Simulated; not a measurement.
Capacitances from the charging energies.

Problem. A double dot with total capacitances C1, C2 and mutual capacitance Cm has EC1 = q^2 C2/(C1 C2 - Cm^2), EC2 = q^2 C1/(C1 C2 - Cm^2), ECm = q^2 Cm/(C1 C2 - Cm^2). Find C1, C2 and Cm.

Constants: q = 1.602176634e-19 C. Results are converted to the units shown.

EC1, EC2 and ECm (meV): 4.5450532  2.5064118  0.45380716

Solution. The capacitance matrix is q^2 times the inverse of the energy matrix.

C1 = 35.90 aF
C2 = 65.10 aF
Cm = 6.500 aF

Computed by a small program: `OMP_NUM_THREADS=1 python calculate.py 2470105 2470106 out.jsonl`, one thread of a shared Intel Xeon 2.30GHz, about 0.01 s for the whole run.
